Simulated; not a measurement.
Changing the starting radius r0: diffusion-limited precipitation (Ham) of oxygen in silicon, with curvature and internal gettering. Computed by a small Python program. Command: `OMP_NUM_THREADS=1 python calculate.py 3015014 3015015 out.jsonl oxyprecip sweep`. One thread of a shared host (Intel(R) Xeon(R) Processor @ 2.30GHz), about 0.02 s of CPU time with the checks.

N equal spheres grow from a supersaturated solution; each draws the steady flux of an isolated sphere, and the matrix concentration C falls as they grow.

Inputs (values chosen for the exercise, modelled on interstitial oxygen and iron in Czochralski silicon):

| quantity | value | unit |
|---|---|---|
| oxygen concentration C0 | 7.7e+17 | 1/cm^3 |
| solubility prefactor | 7.6e+22 | 1/cm^3 |
| solubility energy | 1.53 | eV |
| diffusion prefactor | 0.15 | cm^2/s |
| diffusion energy | 2.52 | eV |
| oxygen density in the precipitate C_p | 4.6e+22 | 1/cm^3 |
| interface energy gamma | 0.45 | J/m^2 |
| precipitate density N | 5.6e+08 | 1/cm^3 |
| temperature T | 1125 | C |
| time t | 10 | h |

Constants: k_B = 8.617333262e-05 eV/K; k_B = 1.380649e-23 J/K.

Method:
- C* and D are prefactor x exp(-energy/(k_B T)); S = C0/C*; capillary length l = 2 gamma/(C_p k_B T); critical radius r_c = l/ln S (strain ignored).
- Temperatures in kelvin are T(C) + 273.15.
- dr/dt = D (C - C* exp(l/r))/(C_p r), C = C0 - (4 pi/3) N C_p (r^3 - r0^3), integrated adaptively (tolerance 1e-10); oxygen precipitated = C0 - C, its share of the excess = (C0 - C)/(C0 - C*).

One run for each value:

| starting radius r0 (nm) | radius r (nm) | oxygen precipitated (1/cm^3) | critical radius r_c (nm) |
|---|---|---|---|
| 0.94 | 97.538 | 1.0013e+17 | 0.84533 |
| 1.40 | 97.550 | 1.0016e+17 | 0.84533 |
| 2.20 | 97.568 | 1.0022e+17 | 0.84533 |
| 3.40 | 97.603 | 1.0032e+17 | 0.84533 |
| 5.10 | 97.671 | 1.0052e+17 | 0.84533 |
| 7.80 | 97.830 | 1.0098e+17 | 0.84533 |
| 12.00 | 98.201 | 1.0200e+17 | 0.84533 |

Describe and explain the trends.

Over the rows, radius r (nm) rises from 97.54 to 98.20 (exponent d ln y / d ln x 3.2e-4 between the first rows and 0.0088 between the last); oxygen precipitated (1/cm^3) rises from 1.001e17 to 1.020e17 (exponent d ln y / d ln x 9.4e-4 between the first rows and 0.023 between the last). Before depletion r^2 grows by nearly the same amount for every seed well above r_c, so the start matters only while r0 is comparable with r; seeds near r_c lag. Left out: 0.400, 0.610 (the particles are near or below the critical radius and dissolve).
